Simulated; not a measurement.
Heavy doping: band filling, gap narrowing, band tails and the effective intrinsic density. From one set of inputs to another, one input at a time. Computed by a small Python program. Command: `OMP_NUM_THREADS=1 python calculate.py 3012883 3012884 out.jsonl gapnarrow ladder`. One thread of a shared host (Intel(R) Xeon(R) Processor @ 2.30GHz), about 0.05 s of CPU time with the checks.

An n-type crystal above its Mott density, with all dopants ionised: n = N_D - N_A, ionised centres N_I = N_D + N_A. Valleys are taken as spherical with mass m_e.

The inputs printed are set A. Set A is modelled on 4H-SiC; the values taken over come from a set modelled on AlN. Inputs not listed in the table keep their values of set A, so the rows need not describe a real material.

Inputs (values chosen for the exercise, modelled on 4H-SiC):
```
quantity                      value   unit
gap E_g                        3.23     eV
electron mass m_e             0.403    m_0
valleys M_c                       3      -
hole mass m_h                  2.07    m_0
dielectric constant eps        9.46      -
donor density N_D           2.3e+20  cm^-3
compensation ratio N_A/N_D      0.5      -
temperature T                   300      K
```

Conduction band: parabolic.

Constants: a_0 = 0.529177210903 angstrom; Ry = 13.605693123 eV; k_B = 8.617333262e-05 eV/K; hbar^2/(2 m_0) = 3.80998212 eV angstrom^2; e = 1.602176634e-19 C; eps_0 = 8.8541878128e-12 F/m; e^2/(4 pi eps_0) = 14.39964548 eV angstrom.

Method:
- n = N_D (1 - ratio); Ry* = Ry m_e/eps^2, a* = a_0 eps/m_e; r_s = (3/(4 pi n))^(1/3)/a*; k_F = (3 pi^2 n/M_c)^(1/3); Mott density (0.26/a*)^3.
- n = M_c (1/(2 pi^2)) (m_e/(hbar^2/2m_0))^(3/2) int sqrt(E) f dE, f = 1/(1 + exp((E - E_F)/k_B T)); trapezoid rule in t = sqrt(E/k_B T), step 0.02 up to 12; E_F by bisection from the band edge.
- At T = 0, E_F = (hbar^2/2m_0) k_F^2/m_e; dn/dE_F uses f (1 - f)/k_B T in place of f.
- Screening: q^2 = (e/(eps eps_0)) dn/dE_F. Exchange lowers the conduction band by (1/pi) k_F e^2/(4 pi eps_0 eps) (T = 0 Hartree-Fock at k_F, taken as a rigid shift). Screening raises the valence band by (q/2) e^2/(4 pi eps_0 eps) (static Coulomb hole). The narrowing is the sum; electron correlation and carrier-ion shifts are left out. Root-mean-square potential of randomly placed ions: V_rms = (e^2/(4 pi eps_0 eps)) sqrt(2 pi N_I/q).
- n p/n_i^2 = exp(narrowing/k_B T) x (n/N) exp(-E_F/k_B T), N being the limit of n exp(-E_F/k_B T) far below the edge (taken at E_F = -12 k_B T); apparent narrowing = k_B T ln(n p/n_i^2).

Each row keeps all changes above it:
```
input moved                   from       to  gap narrowing (meV)  screening length 1/q (angstrom)  apparent narrowing (meV)
set A                            -        -               182.42                            5.771                    131.72
gap E_g (eV)                  3.23     5.94               182.42                            5.771                    131.72
electron mass m_e (m_0)      0.403    0.307               167.39                            6.513                     93.45
dielectric constant eps       9.46     8.36               197.84                            6.123                    123.91
donor density N_D (cm^-3)  2.3e+20  1.9e+19                93.42                           12.571                     86.70
hole mass m_h (m_0)           2.07     2.59                93.42                           12.571                     86.70
```

gap narrowing goes from 182 to 93.4, a factor 0.512 in all. The largest single move comes from donor density N_D (a factor 0.472), and dielectric constant eps works against it (a factor 1.18). Screening length 1/q goes from 5.77 to 12.6, a factor 2.18 in all. The largest single move comes from donor density N_D (a factor 2.05). Apparent narrowing goes from 132 to 86.7, a factor 0.658 in all. The largest single move comes from donor density N_D (a factor 0.700), and dielectric constant eps works against it (a factor 1.33). The single moves hold for this order of the switches; the total does not depend on the order.

Caution (all rows): V_rms exceeds both E_F and k_B T, so band tails reshape the edge. Caution (rows set A, gap E_g, electron mass m_e, dielectric constant eps): the screening length is well below a*, where static Thomas-Fermi screening overstates the Coulomb hole. Caution (rows donor density N_D, hole mass m_h): r_s is above 1.2, where these high-density terms are rough. Caution (rows donor density N_D, hole mass m_h): E_F is less than 2 k_B T above the edge: the T = 0 exchange term overstates the shift, and an absorption edge at k_F has no meaning.

Extremes, crossings and ranges named in words are read from the listed rows.
